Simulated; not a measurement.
# Changing the bulk lifetime tau_b without iron

Model: photoconductance decay in a wafer: bulk and surface recombination modes, and iron detection by pair splitting. Computed by a small Python program. Command: `OMP_NUM_THREADS=1 python calculate.py 3110661 3110662 out.jsonl pcd sweep`. One thread of a shared host (Intel(R) Xeon(R) Processor @ 2.30GHz), about 0.03 s of CPU time with the checks.

Both faces of the wafer have the same S; injection is low and all coefficients are constant. x runs from -W/2 to W/2.

Inputs (values chosen for the exercise, modelled on p-type silicon):

| quantity | value | unit |
|---|---|---|
| thickness W | 725 | micrometre |
| diffusivity D | 29.1 | cm^2/s |
| surface recombination velocity S | 1.8 | cm/s |
| iron density [Fe] | 2.1e+11 | 1/cm^3 |
| electron cross section of Fe_i | 6.2e-15 | cm^2 |
| effective electron cross section of FeB | 3.7e-16 | cm^2 |
| thermal velocity v_th | 1.1e+07 | cm/s |

Method:
- Even modes cos(a x) obey b tan b = S W/(2 D) with b = a W/2, odd modes sin(a x) obey -b cot b = S W/(2 D); each decays at the rate 1/tau_b + D a^2.
- tau_eff is the decay time of the first mode. The surface time is 1/(D a^2) of that mode; shortcuts for it are W/(2 S), W^2/(pi^2 D) and their sum, whose error is sum/surface time - 1.
- Low-injection rates add: 1/tau = 1/tau_eff + v_th sigma [Fe], with sigma of FeB before and of Fe_i after the pairs are split; [Fe] = C (1/tau_after - 1/tau_before), C = 1/(v_th (sigma_i - sigma_FeB)); a 1 % change needs about [Fe] = 0.01 C/tau_eff. The value for FeB is an effective one that includes re-emission from its level.

One run for each value:

| bulk lifetime tau_b without iron (microsecond) | tau_eff (microsecond) | tau_eff/tau_b | drop of the lifetime (%) | [Fe] for a 1 % change at this tau_eff (1/cm^3) |
|---|---|---|---|---|
| 1 | 9.9995e-01 | 0.99995 | 1.328 | 1.5594e+11 |
| 3.2 | 3.1995e+00 | 0.99984 | 4.120 | 4.8737e+10 |
| 10 | 9.9950e+00 | 0.99950 | 11.775 | 1.5601e+10 |
| 32 | 3.1949e+01 | 0.99841 | 29.520 | 4.8807e+09 |
| 100 | 9.9506e+01 | 0.99506 | 55.258 | 1.5671e+09 |
| 320 | 3.1500e+02 | 0.98437 | 76.971 | 4.9503e+08 |
| 1000 | 9.5273e+02 | 0.95273 | 87.611 | 1.6367e+08 |
| 3200 | 2.7615e+03 | 0.86298 | 91.713 | 5.6466e+07 |
| 10000 | 6.6837e+03 | 0.66837 | 93.060 | 2.3330e+07 |

Over the rows, tau_eff (microsecond) rises from 1.000 to 6680 (exponent d ln y / d ln x 1.00 between the first rows and 0.78 between the last); tau_eff/tau_b falls from 1.000 to 0.668 (exponent d ln y / d ln x -9.4e-5 between the first rows and -0.22 between the last); drop of the lifetime (%) rises from 1.33 to 93.1 (exponent d ln y / d ln x 0.97 between the first rows and 0.013 between the last). At the low end the exponent of tau_eff is 1.00, close to 1: the bulk sets the decay.
